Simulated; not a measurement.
Crystal pulling from the melt: segregation, interface stability, heat balance and point-defect regime. Which input was changed? Computed by a small Python program. Command: `OMP_NUM_THREADS=1 python calculate.py 3007568 3007569 out.jsonl pull which`. One thread of a shared host (Intel(R) Xeon(R) Processor @ 2.30GHz), about 0.09 s of CPU time with the checks.

A dilute solute; steady pulling with a flat interface unless it is found unstable.

Inputs (values chosen for the exercise, modelled on carbon in silicon):
```
quantity                         value          unit
equilibrium coefficient k0       0.073             -
initial melt concentration C0    5e+16        1/cm^3
diffusivity in the melt D      0.00036        cm^2/s
kinematic viscosity nu          0.0039        cm^2/s
crystal rotation                     2           rpm
pull rate V                       0.85        mm/min
gradient in the melt G_L           6.4          K/cm
solid conductivity k_S            22.8       W/(m K)
melt conductivity k_L             63.7       W/(m K)
latent heat per volume L          4220        J/cm^3
melting point T_m                 1685             K
interface energy gamma            0.41         J/m^2
frozen fraction g                 0.75             -
critical ratio xi_c               0.13  mm^2/(min K)
```

Loss from the melt surface: none.

Constants: k_B = 1.380649e-23 J/K.

Method:
- delta = 1.61 D^(1/3) nu^(1/6) omega^(-1/2), omega = 2 pi rpm/60; k_eff = k0/[k0 + (1 - k0) exp(-V delta/D)] (Burton, Prim and Slichter); the melt at the interface is enriched by k_eff/k0.
- Axial profile: C_s = k_eff C0 (1 - g)^(k_eff - 1); bulk melt C_L = C_s/k_eff. Usable fraction: the g at which C_s has changed by 30 % from its first value (0.99 at most).
- k_S G_S = k_L G_L + L V; the largest rate for this G_S, with G_L = 0, is k_S G_S/L. Voronkov: the crystal grows vacancy-rich if V/G_S > xi_c and interstitial-rich if below; at fixed G_L the neutral rate solves V = xi_c G_S(V).
- Liquidus slope per concentration (van 't Hoff): |m| = k_B T_m^2 (1 - k0)/L. Solute gradient at the interface: G_C = (V/D) C_s (1 - k0)/k0. Constitutional supercooling sets in when |m| G_C > G_L. Critical C_s from the equality.
- Mullins-Sekerka for a thick solute layer: a ripple of wave number w grows if S(w) = -Gam w^2 - G* + |m| G_C (w* - V/D)/(w* - (1 - k0) V/D) > 0, Gam = gamma T_m/L, G* = (k_S G_S + k_L G_L)/(k_S + k_L), w* = V/(2D) + sqrt((V/(2D))^2 + w^2).
- The critical C_s is that at which the maximum of S over w is zero.

Task: One of these inputs alone was changed, within the range given: diffusivity in the melt D (0.00018 to 0.00072); kinematic viscosity nu (0.00195 to 0.0078); gradient in the melt G_L (3.2 to 12.8); melt conductivity k_L (31.85 to 127.4). Which one, and to what value?

Results:
```
run     critical C_s, Mullins-Sekerka (1/cm^3)  C_s (1/cm^3)  gradient in the solid G_S (K/cm)
before                            3.828859e+19  1.804577e+16                          44.10146
after                             3.374096e+19  1.852814e+16                          44.10146
```

Result:

Each candidate set to reproduce critical C_s, Mullins-Sekerka, and what it then gives:
```
candidate                               range searched  value needed  C_s (1/cm^3)  gradient in the solid G_S (K/cm)
diffusivity in the melt D (cm^2/s)  0.00018 to 0.00072      3.170e-4    1.8528e+16                            44.101
kinematic viscosity nu (cm^2/s)      0.00195 to 0.0078     no effect             -                                 -
gradient in the melt G_L (K/cm)            3.2 to 12.8         5.079    1.8046e+16                            40.410
melt conductivity k_L (W/(m K))         31.85 to 127.4  out of reach             -                                 -
```

Only diffusivity in the melt D fits every result: it went from 0.00036 to 3.17e-4 cm^2/s. The next best candidate, gradient in the melt G_L, misses one result by 8.4 %.

Caution: carbon reaches its solubility in silicon, below 1e18 /cm^3, and precipitates as SiC before such limits matter. Caution: the onset wavelength exceeds the stirred boundary layer, so flow cuts off the solute field assumed in this theory.
